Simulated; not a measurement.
Ellingham lines: oxide stability, oxygen pressures, gas ratios and reactions at interfaces. From log10 p(O2) of the gas back to gas ratio supplied, reducing over oxidising. Computed by a small Python program. Command: `OMP_NUM_THREADS=1 python calculate.py 3027819 3027820 out.jsonl elling inv`. One thread of a shared host (Intel(R) Xeon(R) Processor @ 2.30GHz), about 0.01 s of CPU time with the checks.

dG = dH - T dS with constant dH and dS, pure solids at unit activity unless said otherwise, pressures in bar. The gas reaction is 2 H2 + O2 -> 2 H2O. Melting, changes of phase, lower oxides and carbides, which would bend or add lines, are left out.

Inputs (values chosen for the exercise, modelled on Al2O3 (oxide 1) and SiO2 (oxide 2)):
```
quantity                 value       unit
dH of oxide 1            -1111  kJ/mol O2
dS of oxide 1             -208  J/(mol K)
dH of oxide 2           -910.1  kJ/mol O2
dS of oxide 2             -177  J/(mol K)
dH of the gas reaction    -492  kJ/mol O2
dS of the gas reaction    -110  J/(mol K)
temperature T              625          K
```

Reactions per mole of O2: 4/3 Al + O2 -> oxide 1; Si + O2 -> oxide 2. Gas buffer: H2/H2O.

Constants: R = 8.314462618 J/(mol K).

Method. dG = dH - T dS; metal and oxide coexist at log10 p(O2) = dG/(R T ln 10). log10 p(O2) of the gas = dG_gas/(R T ln 10) - 2 log10(ratio); an oxide is in equilibrium with the ratio log10 r* = (dG_gas - dG_oxide)/(2 R T ln 10).

Task: A run gave the result below. Find the gas ratio supplied, reducing over oxidising, known to lie between 560000 and 1.5e+06.

log10 p(O2) of the gas = -47.38211

Result:

Each step takes the trial c = (a f_b - b f_a)/(f_b - f_a), f being the result less the target and a, b, c the logarithms of the listed values; c replaces end b, the old b replaces a if the sign of f changed, and otherwise f_a is halved.

Scan of the range:
```
gas ratio supplied, reducing over oxidising  log10 p(O2) of the gas
5.60e+05                                                   -46.8690
6.60e+05                                                   -47.0117
7.78e+05                                                   -47.1546
9.17e+05                                                   -47.2973
1.08e+06                                                   -47.4395
1.27e+06                                                   -47.5802
1.50e+06                                                   -47.7248
```

False position (Illinois rule, in the logarithm of the input) inside the bracket:
```
step   end a     end b        trial  log10 p(O2) of the gas
1     917000  1.08e+06  1.01100e+06               -47.38211
```

log10 p(O2) of the gas falls at every point of a 13-point scan of the range (every second point is shown), so one value fits; it is bracketed by 917000 and 1.08e6. Answer: gas ratio supplied, reducing over oxidising = 1.011e6.
